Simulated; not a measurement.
From one set of inputs to another, one input at a time: polytypes and stacking faults of a tetrahedral semiconductor in an axial Ising model with couplings up to third neighbours. Computed by a small Python program. Command: `OMP_NUM_THREADS=1 python calculate.py 3016213 3016214 out.jsonl polytype ladder`. One thread of a shared host (Intel(R) Xeon(R) Processor @ 2.30GHz), about 0.02 s of CPU time with the checks.

Each double layer has s = +1 or -1 for the sense of its stacking step; E per pair of atoms = E0 - sum_n J_n <s_i s_(i+n)>, n = 1, 2, 3. Hexagonality h = (1 - <s_i s_(i+1)>)/2.

The inputs printed are set A. Inputs not listed in the table keep their values of set A, so the rows need not describe a real material.

Inputs (values chosen for the exercise, of the order of those of SiC for J, a, G and the gaps): J1 = 2.23 meV/pair; J2 = -3.49 meV/pair; J3 = -0.31 meV/pair; basal lattice constant a = 3.08 angstrom; shear modulus G = 196 GPa; Poisson ratio nu = 0.28; gap of 3C = 2.39 eV; gap of 4H = 3.26 eV; binding energy of the fault level E_b = 0.2 eV; in-plane mass m = 0.38 m0; effective density of states N_c at 300 K = 2.1e+19 1/cm^3; electron density n = 1.8e+18 1/cm^3; temperature T = 1350 K.

Host polytype: 4H.

correlations of the repeat units 3C (+), 2H (+-), 4H (++--), 6H (+++---), 15R (+++--), 8H (++++----), 21R (++++---), 9R (++-), rows 3C, 2H, 4H, 6H, 15R, 8H, 21R, 9R, columns n = 1, n = 2, n = 3:
$$\begin{pmatrix}
1.000000 & 1.000000 & 1.000000 \\
-1.000000 & 1.000000 & -1.000000 \\
0.000000 & -1.000000 & 0.000000 \\
0.333333 & -0.333333 & -1.000000 \\
0.200000 & -0.600000 & -0.600000 \\
0.500000 & 0.000000 & -0.500000 \\
0.428571 & -0.142857 & -0.714286 \\
-0.333333 & -0.333333 & 1.000000
\end{pmatrix}$$

fault coefficients k_n, rows single Shockley (31), double Shockley (62), Frank-type (32), columns J1, J2, J3:
$$\begin{pmatrix}
0 & -4 & 0 \\
-4 & -8 & 0 \\
-1 & -2 & 3
\end{pmatrix}$$

Constants: 1 eV/angstrom^2 = 16.02176634 J/m^2; m_0 = 9.1093837015e-31 kg; hbar = 1.054571817e-34 J s; k_B = 1.380649e-23 J/K; k_B = 8.617333262e-05 eV/K.

Method:
- E - E(3C) = sum_n J_n (1 - C_n), C_n = <s_i s_(i+n)>. The gap is taken linear in h between 3C (h = 0) and 4H (h = 1/2), a rough rule, with a dash beyond.
- Faults in 4H: the sequences single Shockley (31) (+++-), double Shockley (62) (++++++--), Frank-type (32) (+++--) are put between perfect repeats; k_n = (layers x C_n of the host) - sum_i s_i s_(i+n). gamma = sum k_n J_n/A, A = (sqrt 3/2) a^2; 1 meV/angstrom^2 = 16.02177 mJ/m^2.
- Screw line, bounded by the single Shockley (31) fault of energy gamma: b = a, partials b_p = a/sqrt 3; d = G b_p^2 (2 - 3 nu)/(8 pi gamma (1 - nu)). One partial is driven off by the shear stress gamma/b_p along its Burgers vector.
- The fault binds electrons in a two-dimensional band E_b below the conduction edge, g2 = m m0/(pi hbar^2) for one valley. With the Fermi level held by the bulk, eta = ln[n/N_c(T)], N_c(T) = N_c (T/300)^1.5, the grand potential falls by g2 (k_B T)^2 F1(x), x = eta + E_b/(k_B T), F1(x) = integral from 0 to infinity of ln(1 + exp(x - t)) dt; sheet density g2 k_B T ln(1 + e^x). Band bending by the trapped charge is left out, so the gain is an upper bound.
- Net fault energy = gamma of the single Shockley (31) fault less the electronic gain.

Each row keeps all changes above it:
```
input moved                                           from     to  splitting width d (nm)  electronic gain (mJ/m^2)  E(4H) - E(3C) (meV/pair)
set A                                                    -      -                  14.593                   0.17034                     -5.06
in-plane mass m (m0)                                  0.38   0.47                  14.593                   0.21068                     -5.06
J2 (meV/pair)                                        -3.49  -3.02                  16.865                   0.21068                     -4.12
effective density of states N_c at 300 K (1/cm^3)  2.1e+19  1e+19                  16.865                   0.43666                     -4.12
binding energy of the fault level E_b (eV)             0.2   0.26                  16.865                   0.71954                     -4.12
electron density n (1/cm^3)                        1.8e+18  1e+17                  16.865                   0.04158                     -4.12
shear modulus G (GPa)                                  196    182                  15.660                   0.04158                     -4.12
J1 (meV/pair)                                         2.23   1.06                  15.660                   0.04158                     -5.29
```

Where does the difference come from?

Splitting width d goes from 14.6 to 15.7, a factor 1.07 in all. The largest single move comes from J2 (a factor 1.16), and shear modulus G works against it (a factor 0.929). Electronic gain goes from 0.170 to 0.0416, a factor 0.244 in all. The largest single move comes from electron density n (a factor 0.0578), and effective density of states N_c at 300 K works against it (a factor 2.07). E(4H) - E(3C) goes from -5.06 to -5.29, -0.23 in all. The largest single move comes from J1 (-1.17), and J2 works against it (+0.94). The single moves hold for this order of the switches; the total does not depend on the order.

Extremes, crossings and ranges named in words are read from the listed rows.
